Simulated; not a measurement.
Inside a calculation. Model: photoconductance decay in a wafer: bulk and surface recombination modes, and iron detection by pair splitting. Computed by a small Python program that keeps every step. Command: `OMP_NUM_THREADS=1 python calculate.py 3114111 3114112 out.jsonl pcd walk`. One thread of a shared host (Intel(R) Xeon(R) Processor @ 2.30GHz), about 0.01 s of CPU time with the checks. Intermediate numbers are printed to about 7 digits and carried at full precision; extremes and crossings named in words are read from the listed rows.

Both faces of the wafer have the same S; injection is low and all coefficients are constant. x runs from -W/2 to W/2.

Inputs (values chosen for the exercise, modelled on p-type silicon): thickness W = 150 micrometre; diffusivity D = 26.6 cm^2/s; bulk lifetime tau_b without iron = 22 microsecond; surface recombination velocity S = 84000 cm/s; absorption coefficient alpha = 51 1/cm; iron density [Fe] = 3.1e+11 1/cm^3; electron cross section of Fe_i = 6.7e-15 cm^2; effective electron cross section of FeB = 2.2e-16 cm^2; thermal velocity v_th = 1.1e+07 cm/s; boron density N_A = 1.1e+15 1/cm^3; storage temperature T = 293 K.

Constants: k_B = 8.617333262e-05 eV/K.

## Newton steps for the first mode

h = S W/(2 D). Solve f(b) = b sin b - h cos b = 0 from b = (pi/2) sqrt(h/(h + pi^2/4)), with f'(b) = (1 + h) sin b + b cos b; four steps.

h = 23.68421

Steps:
```
step         b  residual f(b)
0     1.494859  -3.062473e-01
1     1.507244   2.666476e-05
2     1.507243              0
3     1.507243              0
4     1.507243              0
```

## Decay rates of the even modes

Even modes cos(a x) obey b tan b = S W/(2 D) with b = a W/2, odd modes sin(a x) obey -b cot b = S W/(2 D); each decays at the rate 1/tau_b + D a^2.

The first four even modes: b, surface rate and decay time:
```
n       b_n  surface rate D a^2 (1/s)  decay time (microsecond)
0   1.50724              1.074300e+06                 0.8930528
1   4.52366              9.676974e+06                 0.1028550
2   7.54556              2.692414e+07                 0.0370788
3  10.57561              5.288959e+07                 0.0188911
```

## Effective lifetime

tau_eff is the decay time of the first mode. The surface time is 1/(D a^2) of that mode; shortcuts for it are W/(2 S), W^2/(pi^2 D) and their sum, whose error is sum/surface time - 1.

tau_eff = 0.8930528 microsecond

surface time = 0.9308386 microsecond

W/(2 S) = 0.08928571 microsecond

W^2/(pi^2 D) = 0.8570401 microsecond

error of the sum = 1.663785 %

tau_eff/tau_b = 0.04059331

The surfaces are fast, and diffusion to them sets the surface time. tau_eff is only 0.041 of tau_b, so it understates the bulk lifetime.

## Weights of the modes

Light from one face makes n(x, 0) proportional to exp(-alpha (x + W/2)). Only even modes carry the thickness average: weight c_n = [sin b/b] int n cos(a x) dx / (int cos^2(a x) dx x mean n), with int exp(-alpha (x + W/2)) cos(a x) dx = [alpha cos b (1 - E) + a sin b (1 + E)]/(alpha^2 + a^2), E = exp(-alpha W), and int cos^2 = W/2 + sin(2 b)/(2 a).

weights c_0 to c_5: [0.8335861, 0.0948617, 0.0323035, 0.0151671, 0.0082811, 0.0049365]

## The decay curve

Mean density = sum_n c_n exp(-t/tau_n) over 60 modes; the local decay time is -1/(d ln n/dt).

Decay:
```
t / (W^2/(pi^2 D))  t (microsecond)  mean density/start  local decay time (microsecond)
0.02                       0.017141           0.9270386                       0.3271857
0.05                       0.042852           0.8690231                       0.4635831
0.10                       0.085704           0.8019067                       0.5965624
0.20                       0.171408           0.7062482                       0.7408617
0.50                       0.428520           0.5173648                       0.8739463
1.00                       0.857040           0.3193009                       0.8925627
2.00                       1.714080           0.1222891                       0.8930525
```

The local decay time goes from 0.327 to 0.893 microsecond against tau_eff = 0.893. Early on higher modes speed the decay, so a fit must start late.

## Iron from pair splitting

Low-injection rates add: 1/tau = 1/tau_eff + v_th sigma [Fe], with sigma of FeB before and of Fe_i after the pairs are split; [Fe] = C (1/tau_after - 1/tau_before), C = 1/(v_th (sigma_i - sigma_FeB)); a 1 % change needs about [Fe] = 0.01 C/tau_eff. The value for FeB is an effective one that includes re-emission from its level.

lifetime with pairs = 0.8924549 microsecond

lifetime after splitting = 0.8751957 microsecond

factor C = 1.402918e+13 microsecond/cm^3

drop of the lifetime = 1.933902 %

[Fe] for a 1 % change at this tau_eff = 1.570924e+11 1/cm^3

The other recombination paths cancel in the difference of rates, but they set how large the change is: 1.9 % asks for a careful measurement.

## Pairs form again

Association time tau_a = 5.7e5 (T/N_A) exp(0.66 eV/(k_B T)) s with T in K and N_A in 1/cm^3 (an empirical form); the unpaired share is exp(-t/tau_a).

tau_a = 569.6393 min

time until 5 % have paired = 1753.120 s

time until 99 % have paired = 43.72143 h

Checks made by the program: Newton steps against bracketing (relative difference below 1e-10); sum of 400 weights (relative difference 6e-08).
